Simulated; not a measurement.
Gas equilibrium in the Si-H-Cl system over solid silicon: deposition, etching and selectivity: one step, computed by a small program. Command: `OMP_NUM_THREADS=1 python calculate.py 3013230 3013231 out.jsonl sicl walk`. One thread of a shared host (Intel(R) Xeon(R) Processor @ 2.30GHz), about 0.1 s of CPU time with the checks.

Ideal gas over pure silicon; species H2, HCl, SiCl4, SiHCl3, SiH2Cl2, SiCl2; Cl2 and SiH4 are negligible. Pressures in bar.

Task: Deposition or etching. (Si/Cl) in equilibrium = sum of silicon species/(sum c p). Yield = 1 - (Si/Cl)eq/(Si/Cl)feed: positive for deposition, negative for etching. The feed is at the boundary when y_s/(Cl per H2) equals the equilibrium ratio.

Inputs (values chosen for the exercise, modelled on the Si-H-Cl system): temperature T = 1510 K.

Silicon source: SiH2Cl2.

partial pressures (bar): H2 0.2732376, HCl 0.02001530, SiCl4 1.832161e-04, SiHCl3 6.746833e-04, SiH2Cl2 8.186833e-05, SiCl2 0.005807357

Si/Cl in the feed = 0.4857363

Give: Si/Cl in equilibrium; equilibrium yield; share of chlorine as HCl.

Result:

Si/Cl in equilibrium = 0.1953

equilibrium yield = 0.5980

share of chlorine as HCl = 0.5793

Up to 60 % of the silicon fed can deposit.
